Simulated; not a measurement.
Electron mobility of a polar semiconductor by Rode's iterative solution of the Boltzmann equation: one step, computed by a small program. Command: `OMP_NUM_THREADS=1 python calculate.py 3022467 3022468 out.jsonl rode walk`. One thread of a shared host (Intel(R) Xeon(R) Processor @ 2.30GHz), about 0.01 s of CPU time with the checks.

The distribution is f(E) + e F l(E) (-df/dE) cos(theta) for a weak field F, theta counted from the force; l(E) is a mean free path. Elastic processes enter by their momentum rate, polar optical phonons by out- and in-scattering terms. One valley only: where upper valleys lie close, measured mobilities are lower. The density n is prescribed, even where a narrow-gap material would have more intrinsic carriers.

Task: Fermi level and screening. Parabolic band: E = hbar^2 k^2/(2 m), speed v = hbar k/m, states per spin, volume and energy g(E) = m k/(2 pi^2 hbar^2). Masses are multiplied by m_0 and all formulas are in SI units. The reduced Fermi level eta = E_F/(k_B T) solves n = 2 Z int g f dE with f = 1/(1 + exp(x - eta)) (Z = 1 unless valleys are given); screening length L_s = sqrt(eps_s eps_0 k_B T/(e^2 dn/deta)), dn/deta = 2 Z int g f (1 - f) dE. Integrals over x = E/(k_B T) use 160 Gauss-Legendre points in u = sqrt(x) from 0 to sqrt(max(eta, 0) + 32). N_I = n (1 + C)/(1 - C).

Inputs (values chosen for the exercise, modelled on ZnSe):

| quantity | value | unit |
|---|---|---|
| effective mass m | 0.166 | m_0 |
| static permittivity eps_s | 8.7 | - |
| electron density n | 3.7e+15 | 1/cm^3 |
| compensation ratio C | 0.42 | - |
| temperature T | 250 | K |

Band: parabolic. Elastic processes: acoustic, impurity.

Constants: k_B = 8.617333262e-05 eV/K; m_0 = 9.1093837015e-31 kg; e = 1.602176634e-19 C; hbar = 1.054571817e-34 J s; eps_0 = 8.8541878128e-12 F/m; k_B = 1.380649e-23 J/K.

Give: reduced Fermi level eta; screening length L_s; ionised impurity density N_I.

Result:

reduced Fermi level eta = -5.854

screening length L_s = 52.94 nm

ionised impurity density N_I = 9.059e+15 1/cm^3
